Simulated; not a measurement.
Leakage currents through a thin dielectric. From transmission D(E_F) back to tunnelling mass m. Computed by a small Python program. Command: `OMP_NUM_THREADS=1 python calculate.py 3004733 3004734 out.jsonl leak inv`. One thread of a shared host (Intel(R) Xeon(R) Processor @ 2.30GHz), about 0.01 s of CPU time with the checks.

Electrons leave an electrode with Fermi energy E_F above its band bottom; barriers are counted from the Fermi level, and both electrodes are alike.

Inputs (values chosen for the exercise, modelled on HfO2): barrier height phi_B = 1.6 eV; thickness t = 3.8 nm; voltage V = 0.87 V.

Stack: single layer.

Constants: m_0 = 9.1093837015e-31 kg; e = 1.602176634e-19 C; hbar = 1.054571817e-34 J s.

Method. Field F = V/t; equivalent oxide thickness 3.9 t/k. WKB: a layer of mass m, field F and barrier b(x) = b_0 - e F x gives the exponent (4 sqrt(2 m)/(3 hbar e F)) [b_0^(3/2) - max(b_0 - e F t, 0)^(3/2)] for b_0 > 0; b_0 = barrier - (E - E_F); the transmission is D(E) = exp(-sum of exponents), without image force.

Question. A run gave the result below. Find the tunnelling mass m, known to lie between 0.13 and 0.19 m_0.

transmission D(E_F) = 5.418786e-08

Answer.

Each step takes the trial c = (a f_b - b f_a)/(f_b - f_a), f being the result less the target and a, b, c the logarithms of the listed values; c replaces end b, the old b replaces a if the sign of f changed, and otherwise f_a is halved.

Scan of the range:

| tunnelling mass m (m_0) | transmission D(E_F) |
|---|---|
| 0.130 | 2.87475e-07 |
| 0.138 | 1.82109e-07 |
| 0.148 | 1.04812e-07 |
| 0.157 | 6.47626e-08 |
| 0.167 | 3.85407e-08 |
| 0.178 | 2.21634e-08 |
| 0.190 | 1.23547e-08 |

False position (Illinois rule, in the logarithm of the input) inside the bracket:

| step | end a | end b | trial | transmission D(E_F) |
|---|---|---|---|---|
| 1 | 0.157000 | 0.167000 | 0.160959 | 5.26332e-08 |
| 2 | 0.157000 | 0.160959 | 0.160050 | 5.51852e-08 |
| 3 | 0.160959 | 0.160050 | 0.160405 | 5.41743e-08 |
| 4 | 0.160050 | 0.160405 | 0.160400 | 5.41877e-08 |
| 5 | 0.160050 | 0.160400 | 0.160400 | 5.41880e-08 |
| 6 | 0.160400 | 0.160400 | 0.160400 | 5.41879e-08 |

Transmission D(E_F) falls at every point of a 13-point scan of the range (every second point is shown), so one value fits; it is bracketed by 0.157 and 0.167. Answer: tunnelling mass m = 0.1604 m_0.
